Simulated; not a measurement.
# From final width sigma back to implant dose Q

Model: transient enhanced diffusion after implantation: plus-n interstitials, dissolving clusters and loss to the surface. Computed by a small Python program. Command: `OMP_NUM_THREADS=1 python calculate.py 3022284 3022285 out.jsonl ted inv`. One thread of a shared host (Intel(R) Xeon(R) Processor @ 2.30GHz), about 0.01 s of CPU time with the checks.

The implant leaves n Q interstitials in clusters at depth R_p. While clusters last they hold the free interstitials at a supersaturation S = C_I/C_I*; interstitials drain to the surface, and the part f_I of the dopant diffusion that uses interstitials speeds up in proportion to S.

Inputs (values chosen for the exercise, modelled on boron in silicon):
```
quantity                                        value      unit
dopant prefactor D0                              1.08    cm^2/s
dopant activation energy E                       3.51        eV
interstitial share f_I of the diffusion             1         -
prefactor of D_I C_I*                         1.2e+26  1/(cm s)
activation energy of D_I C_I*                    4.91        eV
prefactor S0 of the supersaturation           2.4e-05         -
energy E_S of the supersaturation                1.71        eV
interstitials kept per ion n                        1         -
depth of the damage R_p                            13        nm
surface recombination length L_s                  3.3        nm
starting width of the dopant profile sigma_0      4.2        nm
anneal (peak) temperature T                       950         C
hold time t                                         4         s
```

Anneal: isothermal.

Constants: k_B = 8.617333262e-05 eV/K.

Method:
- D* = D0 exp(-E/(k_B T)); D_I C_I* = P0 exp(-E_I/(k_B T)); S = 1 + S0 exp(E_S/(k_B T)); flux to the surface J = D_I C_I* (S - 1)/(R_p + L_s); D/D* = f_I S + (1 - f_I)/S, taking vacancies as depleted to 1/S. 1 nm = 1e-7 cm.
- Temperatures in kelvin are T(C) + 273.15.
- Isothermal: T is constant for the time t. Integrate dN/dt = -J while N > 0 from N = n Q, and d(Dt)/dt = D* (D/D*) while N > 0, D* afterwards; sigma^2 = sigma_0^2 + 2 (Dt).

Task: A run gave the result below. Find the implant dose Q, known to lie between 9.9e+12 and 3.1e+13 1/cm^2.

final width sigma = 7.005482 nm

Result:

Each step takes the trial c = (a f_b - b f_a)/(f_b - f_a), f being the result less the target and a, b, c the logarithms of the listed values; c replaces end b, the old b replaces a if the sign of f changed, and otherwise f_a is halved.

Scan of the range:
```
implant dose Q (1/cm^2)  final width sigma (nm)
9.90e+12                                6.13701
1.20e+13                                6.42481
1.45e+13                                6.75145
1.75e+13                                7.12367
2.12e+13                                7.55754
2.56e+13                                8.04308
3.10e+13                                8.60160
```

False position (Illinois rule, in the logarithm of the input) inside the bracket:
```
step        end a        end b        trial  final width sigma (nm)
1     1.45000e+13  1.75000e+13  1.64857e+13                 7.00003
2     1.75000e+13  1.64857e+13  1.65291e+13                 7.00537
3     1.75000e+13  1.65291e+13  1.65309e+13                 7.00559
4     1.65291e+13  1.65309e+13  1.65300e+13                 7.00548
```

Final width sigma rises at every point of a 13-point scan of the range (every second point is shown), so one value fits; it is bracketed by 1.45e13 and 1.75e13. Answer: implant dose Q = 1.653e13 1/cm^2.

Caution: a constant S is a simplification: real clusters ripen, so S falls during the anneal; extrinsic diffusion, dopant clustering and the effect of the surface on the dopant profile are ignored.
